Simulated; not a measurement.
Image-sensor pixel with a pinned photodiode, signal and noise: two steps of the calculation.

A buried n layer between a heavily doped p+ surface layer and a p layer is emptied into a floating diffusion, read through a source follower with correlated double sampling (reset noise cancelled). One-dimensional abrupt junctions; no blooming, lag or crosstalk.

Inputs (values chosen for the exercise); material values close to those of silicon: relative permittivity of the semiconductor eps_r = 11.7; photodiode area A = 2.8 um^2; doping of the buried n layer Nn = 1.3e17 cm^-3; thickness of that layer a = 200 nm; doping of the p layer below Np = 1e16 cm^-3; built-in voltage Vb = 0.8 V; gain non-uniformity pr = 0.9 %; exposure ti = 1 ms; photons on the photodiode per exposure Ph = 96.

Constants: q = 1.602176634e-19 C, eps0 = 8.8541878128e-14 F/cm where lengths are in cm. Results are converted to the units shown.

Problem 1. Pinning voltage and diode capacity. With k = 1 + Nn/Np, the two depletion regions meet at depth x = a sqrt(k)/(1 + sqrt(k)) from the p+ side; pinning voltage Vp = q Nn x^2/(2 eps0 eps_r) - Vb. Electrons in the diode at zero bias: Nn A [a - x0 (1 + 1/sqrt(k))], x0 = sqrt(2 eps0 eps_r Vb/(q Nn)).

Find: k; x; Vp; diode capacity.

Solution 1.

k = 14.00
x = 157.8 nm
Vp = 1.704 V
diode capacity = 3.165e4 electrons

Problem 2. Noise budget. Signal S = QE Ph; variance = S + dark rate x ti + (read noise)^2 + (pr S)^2; SNR = 20 log10(S/noise); dynamic range 20 log10(FW/noise at S = 0).

QE = 0.72772870
generation rate = 70.929001 electrons/s
diffusion rate = 8.6315381 electrons/s
read noise = 1.5603773 electrons
FW = 6241.5091 electrons

Give: S; variances; noise; SNR; dynamic range.

Solution 2.

S = 69.86 electrons
variances (electrons^2): photon shot 69.86, dark shot 0.07956, read 2.435, non-uniformity 0.3953
noise = 8.531 electrons
SNR = 18.27 dB
dynamic range = 71.90 dB

The largest part, 96.0 % of the variance, is photon shot noise.

A small program, `OMP_NUM_THREADS=1 python calculate.py 2630024 2630025 out.jsonl`; Intel Xeon 2.30GHz, shared host, one thread, about 0.01 s.
